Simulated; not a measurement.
Inside a calculation. Model: silicon, its oxide and volatile SiO: active and passive oxidation, oxide removal in vacuum and hydrogen. Computed by a small Python program that keeps every step. Command: `OMP_NUM_THREADS=1 python calculate.py 3017849 3017850 out.jsonl sioeq walk`. One thread of a shared host (Intel(R) Xeon(R) Processor @ 2.30GHz), about 0.01 s of CPU time with the checks. Intermediate numbers are printed to about 7 digits and carried at full precision; extremes and crossings named in words are read from the listed rows.

Ideal gases, pure solids, standard pressure 1e5 Pa; N_Si = 49.9 atoms/nm^3, N_ox = 22.1 SiO2/nm^3, masses SiO 44.085 u and O2 31.998 u.

Inputs (values chosen for the exercise, modelled on the Si-O-H system): dH of Si + SiO2 -> 2 SiO(g) = 685.3 kJ/mol; dS of Si + SiO2 -> 2 SiO(g) = 340 J/(mol K); temperature T = 1270 K; total pressure p = 1 Pa; oxidant fraction y = 47000 ppm; sticking coefficient s = 0.04; oxide thickness d = 2.8 nm; evaporation coefficient alpha of SiO = 0.0033.

Ambient: O2 at low pressure (molecular flow).

Constants: R = 8.314462618 J/(mol K); u = 1.6605390666e-27 kg; k_B = 1.380649e-23 J/K; e = 1.602176634e-19 C; N_A = 6.02214076e+23 1/mol.

## SiO pressure over Si and SiO2

At the Si/SiO2 contact p_eq(SiO) = 1e5 Pa x exp[-(dH - T dS)/(2 R T)]. Free evaporation: flux = alpha p_eq/sqrt(2 pi M k_B T); two SiO remove one SiO2, so the oxide thins at flux/(2 N_ox).

p_eq(SiO) = 0.6122379 Pa

evaporation flux = 22.49732 1/(nm^2 s)

thinning rate = 0.5089891 nm/s

time to remove the oxide in vacuum = 5.501100 s

p_eq rises a decade for each 90 K. Caution: real oxides go by voids that nucleate and spread, which takes longer than uniform thinning.

## Active or passive

At the Si/SiO2 contact p_eq(SiO) = 1e5 Pa x exp[-(dH - T dS)/(2 R T)]. Molecular flow: each O2 that sticks makes two SiO. The surface stays bare (active) while 2 s p_ox/sqrt(M_O2) < alpha p_eq/sqrt(M_SiO), so p_c = alpha p_eq sqrt(M_O2/M_SiO)/(2 s). Etch rate when active = 2 s x flux of O2/N_Si. p_ox = y p.

oxidant pressure p_ox = 0.047 Pa

critical pressure p_c = 0.02151593 Pa

p_ox/p_c = 2.184428

etch rate at min(p_ox, p_c) = 27.05088 nm/min

temperature above which the surface stays bare = 1301.335 K

Passive: oxide covers the surface; the rate given is the largest active one, reached just below p_c.

## Removing the oxide in this ambient

The net loss of SiO is the evaporation flux alpha p_eq/sqrt(2 pi M k_B T) times (1 - p_ox/p_c); time = 2 N_ox d/flux; none if the net flux is not positive (shown as 0).

net flux of SiO = 0 1/(nm^2 s)

bake time = 0 s

The oxide cannot be removed at this T.

## The boundary against temperature

The formulas are those given above.

Boundary:
```
T (K)  p_eq(SiO) (Pa)      p_c (Pa)  largest etch rate, at p_ox = p_c (nm/min)  state at p_ox
973      3.056426e-05  1.074123e-06                               1.542839e-03        passive
1048     6.333071e-04  2.225637e-05                               3.080327e-02        passive
1123     8.753507e-03  3.076253e-04                               4.112968e-01        passive
1198     8.708450e-02  3.060418e-03                               3.961645e+00        passive
1273     6.608940e-01  2.322586e-02                               2.916626e+01        passive
1348     4.002936e+00  1.406755e-01                               1.716710e+02         active
1423     2.005248e+01  7.047060e-01                               8.370062e+02         active
1498     8.548404e+01  3.004173e+00                               3.477701e+03         active
```

From 973 to 1498 K the tolerated oxidant rises by 6.4 decades, with the slope dH/2 = 3.55 eV. The given ambient is active in 3 of the eight rows. At 973 K a bare surface needs under 1.1e-6 Pa of oxidant, which is why cool epitaxy needs ultraclean gas, low pressure or high vacuum. Caution: above about 1 Pa the flow is no longer molecular, so the hottest rows are out of range.

Checks made by the program: van 't Hoff slope (relative difference below 1e-10).
